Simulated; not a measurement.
Sublimation growth of silicon carbide: vapour species, transport through an inert gas, growth rate and heat balance: one step, computed by a small program.

One-dimensional transport from source to seed; both surfaces are in equilibrium with SiC and carbon. Silicon is in excess in the vapour, so the carbon flux sets the growth. Molar volume of SiC 12.47 cm^3/mol; masses 28.09, 68.18 and 52.11 g/mol for Si, Si2C and SiC2.

Question. Vapour at seed and source. log10(p_i/Pa) = A_i - B_i/T. Si/C = (p_Si + 2 p_Si2C + p_SiC2)/(p_Si2C + 2 p_SiC2); the carbon carried is p_Si2C + 2 p_SiC2.

Inputs (values chosen for the exercise, of the order of those over SiC in contact with graphite): A(Si) = 12.84; B(Si) = 27490 K; A(Si2C) = 14.88; B(Si2C) = 34180 K; A(SiC2) = 15.06; B(SiC2) = 34090 K; seed temperature T = 2560 K; source less seed temperature = 47 K; inert gas pressure p = 440 Pa.

Give: pressures at the seed; pressures at the source; Si/C in the vapour at the seed; total at the source; ratio of carbon carried, source over seed.

Answer.

pressures at the seed (Pa): Si 126.4, Si2C 33.8, SiC2 55.4

pressures at the source (Pa): Si 197.4, Si2C 58.8, SiC2 96.3

Si/C in the vapour at the seed = 1.724

total at the source = 352.5 Pa

ratio of carbon carried, source over seed = 1.739

Si is the main species at the seed. Caution: the vapour is not dilute in the inert gas, so convective (Stefan) flow, left out here, raises the flux.
